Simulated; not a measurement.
Silicon, its oxide and volatile SiO: active and passive oxidation, oxide removal in vacuum and hydrogen: one step, computed by a small program. Command: `OMP_NUM_THREADS=1 python calculate.py 3007072 3007073 out.jsonl sioeq walk`. One thread of a shared host (Intel(R) Xeon(R) Processor @ 2.30GHz), about 0.01 s of CPU time with the checks.

Ideal gases, pure solids, standard pressure 1e5 Pa; N_Si = 49.9 atoms/nm^3, N_ox = 22.1 SiO2/nm^3, masses SiO 44.085 u and O2 31.998 u.

Question. Removing the oxide in this ambient. At the Si/SiO2 contact p_eq(SiO) = 1e5 Pa x exp[-(dH - T dS)/(2 R T)]. The net loss of SiO is the evaporation flux alpha p_eq/sqrt(2 pi M k_B T) times (1 - p_ox/p_c); time = 2 N_ox d/flux; none if the net flux is not positive (shown as 0).

Inputs (values chosen for the exercise, modelled on the Si-O-H system): temperature T = 1490 K; oxide thickness d = 2 nm.

Ambient: O2 at low pressure (molecular flow).

evaporation flux = 1521.806 1/(nm^2 s)

p_ox/p_c = 2.523075e-04

Give: net flux of SiO; bake time.

Answer.

net flux of SiO = 1521 1/(nm^2 s)

bake time = 0.05810 s

Caution: real oxides go by voids that nucleate and spread, which takes longer than uniform thinning. Caution: above about 1 Pa the flow is no longer molecular.
